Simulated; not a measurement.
Schottky barriers and band offsets from neutrality levels, step by step. Values are carried at full precision from step to step, so a last printed digit may differ when a step is redone from the rounded ones.

Pinning factor S = 1/(1 + 0.1 (eps - 1)^2); depth of the neutrality level below vacuum PhiN = chi + Eg - EN. Barrier for electrons phi_n = S (WM - PhiN) + (PhiN - chi), for holes phi_p = Eg - phi_n; effective work function PhiN + S (WM - PhiN).

Constants: e^2/(4 pi eps0) = 14.39964547 eV angstrom.

Inputs chosen for the exercise: Eg1 = 2.27 eV (gap of material 1, near GaP); chi1 = 3.89 eV (its electron affinity); eps1 = 8.99 (its optical dielectric constant); EN1 = 0.81 eV (its neutrality level above the valence top); WM = 4.67 eV (work function of a metal); Eg2 = 5.33 eV (gap of material 2, near Si3N4); chi2 = 2.13 eV (its electron affinity); eps2 = 3.73 (its optical dielectric constant); EN2 = 2.41 eV (its neutrality level above the valence top); dl = 1.6 angstrom (width of the interface dipole layer); ei = 1 (its dielectric constant).

## Barrier of a metal contact

Compare with the Schottky-Mott value WM - chi (S = 1) and full pinning (S = 0).

S = 0.1354
PhiN = 5.350 eV
phi_n = 1.368 eV
phi_p = 0.902 eV
phi_n for S = 1 and S = 0 (eV): 0.780  1.460

The barrier lies 14 % of the way from the pinned to the Schottky-Mott value.

## Band offsets of two materials

Offset of the conduction edges, dEc = Ec(2) - Ec(1) = (chi1 - PhiN1) - (chi2 - PhiN2) + S (PhiN1 - PhiN2), PhiN = chi + Eg - EN, S = 1/(1 + 0.1 (eps - 1)^2) of the material with the wider gap; dEv = Ev(1) - Ev(2) = Eg2 - Eg1 - dEc.

Compare with the affinity rule (S = 1) and aligned neutrality levels (S = 0).

PhiN1, PhiN2 (eV): 5.350  5.050

S = 0.5730
dEc = 1.632 eV
dEv = 1.428 eV
dEc for S = 1 and S = 0 (eV): 1.760  1.460

As a gate insulator on material 1, material 2 should offer 1 eV at each edge; it does at both (smaller barrier 1.43 eV, for holes).

## The density of gap states that S implies

S and PhiN are those of material 1, from the metal contact. In the picture of a dipole layer, S = 1/(1 + 4 pi (e^2/4 pi eps0) D dl/ei) with D states per area and energy. The charge in the gap states is D (WM - PhiN) S electrons missing per area, and the dipole step is (1 - S)(WM - PhiN). 1 angstrom^-2 = 1e16 cm^-2.

D = 2.205e+14 1/(cm^2 eV)
electrons missing from the gap states (negative: in excess) = -2.03e+13 cm^-2
dipole step = -0.588 eV

A surface holds about 1e15 atoms per cm^2, so 2.0 % of an electron per atom makes this step.

## Checks

- Offset for S = 1 against the difference of the affinities (eV): both 1.760.

Run: a small program, `OMP_NUM_THREADS=1 python calculate.py 1881129 1881130 out.jsonl`; Intel(R) Xeon(R) Processor @ 2.30GHz, one thread, shared host; about 0.01 s of CPU time with all checks.
